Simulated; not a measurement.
Worked calculation: interstitial-substitutional diffusion of a fast metal impurity in a wafer (kick-out and dissociative mechanisms). Computed by a small Python program that keeps every step. Command: `OMP_NUM_THREADS=1 python calculate.py 3002344 3002345 out.jsonl kickout walk`. One thread of a shared host (Intel(R) Xeon(R) Processor @ 2.30GHz), about 0.3 s of CPU time with the checks. Intermediate numbers are printed to about 5 digits and carried at full precision; extremes and crossings named in words are read from the listed rows.

The metal moves as an interstitial A_i and dissolves on lattice sites either by kicking out a self-interstitial (A_i = A_s + I) or by filling a vacancy (A_i + V = A_s). With A_i at its solubility, local equilibrium and c = C_s/C_s*, self-interstitials and vacancies obey C_I/C_I* = 1/c and C_V/C_V* = c.

Inputs (values chosen for the exercise, loosely like those of gold in silicon):

| quantity | value | unit |
|---|---|---|
| prefactor of D_i C_i* | 1.9e+21 | 1/(cm s) |
| energy of D_i C_i* | 2.98 | eV |
| prefactor of D_I C_I* | 1.9e+26 | 1/(cm s) |
| energy of D_I C_I* | 4.98 | eV |
| prefactor of D_V C_V* | 4.8e+22 | 1/(cm s) |
| energy of D_V C_V* | 4.11 | eV |
| prefactor of the solubility C_s* | 5.7e+22 | 1/cm^3 |
| energy of C_s* | 1.75 | eV |
| temperature T | 925 | C |
| wafer thickness d | 725 | um |
| time t | 42000 | s |

Constants: k_B = 8.617333262e-05 eV/K.

## Effective diffusivities

Each transport product and the solubility is prefactor x exp(-energy/(k_B T)). D_A = D_i C_i*/C_s*, D_K = D_I C_I*/C_s*, D_F = D_V C_V*/C_s*. Temperatures in kelvin are T(C) + 273.15.

solubility C_s* = 2.4823e+15 1/cm^3

D_A = 2.2342e-07 cm^2/s

D_K = 8.6403e-11 cm^2/s

D_F = 9.9655e-11 cm^2/s

D_A is 1200 times D_K + D_F: in a crystal free of sinks, and as long as D_K/c stays well below D_A, the removal of self-interstitials or the supply of vacancies limits its uptake.

## Diffusivity against concentration

In defect-free silicon dc/dt = d/dx [(D_K/c^2 + D_F) dc/dx], c = 1 at both faces. D_K = D_I C_I*/C_s* and D_F = D_V C_V*/C_s*. The two terms are equal at c* = sqrt(D_K/D_F). Take c = 1, 0.5, 0.2, 0.1, 0.03 and 0.01.

c* = 0.93114

Effective diffusivity (cm^2/s):

| c | kick-out term | total |
|---|---|---|
| 1.00 | 8.6403e-11 | 1.8606e-10 |
| 0.50 | 3.4561e-10 | 4.4527e-10 |
| 0.20 | 2.1601e-09 | 2.2597e-09 |
| 0.10 | 8.6403e-09 | 8.7400e-09 |
| 0.03 | 9.6004e-08 | 9.6103e-08 |
| 0.01 | 8.6403e-07 | 8.6413e-07 |

## Closed forms

Pure kick-out: the centre rises as c_m = (2/d) sqrt(pi D_K t) while c_m is small. Pure dissociative or sink-rich cases give erfc profiles with depth 2 sqrt(D_F t) or 2 sqrt(D_A t). The short time that the interstitial metal needs to fill the wafer is neglected.

centre value c_m, closed form = 0.093144

depth 2 sqrt(D_F t) = 40.917 um

depth 2 sqrt(D_A t) = 1937.4 um

Caution: the depth 2 sqrt(D_A t) exceeds half the wafer, so in a sink-rich wafer the profiles from the two faces overlap and a single erfc no longer holds.

## Profile at time t

Numerical solution on half the wafer: 70 cells graded towards the face (edges at (d/2)(j/70)^2.5), flux = -gradient of the potential u = -D_K/c + D_F c, start c = 1e-4, stiff integration with tolerance 1e-6; results hold three digits (further zeros are padding). Metal per area = 2 C_s* x integral of c over the half wafer.

Profile:

| depth (um) | c | erfc with D_F alone |
|---|---|---|
| 0.72 | 0.975 | 0.98 |
| 1.8 | 0.938 | 0.95 |
| 3.6 | 0.88 | 0.901 |
| 11 | 0.683 | 0.704 |
| 36 | 0.359 | 0.213 |
| 72 | 0.217 | 0.0128 |
| 140 | 0.138 | 1.31e-06 |
| 250 | 0.102 | < 1e-7 |
| 340 | 0.0942 | < 1e-7 |

centre value c, numerical = 0.094

metal dissolved per area = 3.29e+13 1/cm^2

c drops to 0.683 within 3 % of the half thickness and is 0.094 at the centre: a U-shaped profile, since D_K/c^2 is small at the faces and large inside. The closed form gives 0.0931 at the centre.

Checks made by the program: numerical centre value without vacancies against the square-root law, at c_m = 0.03 (relative difference 3e-03).
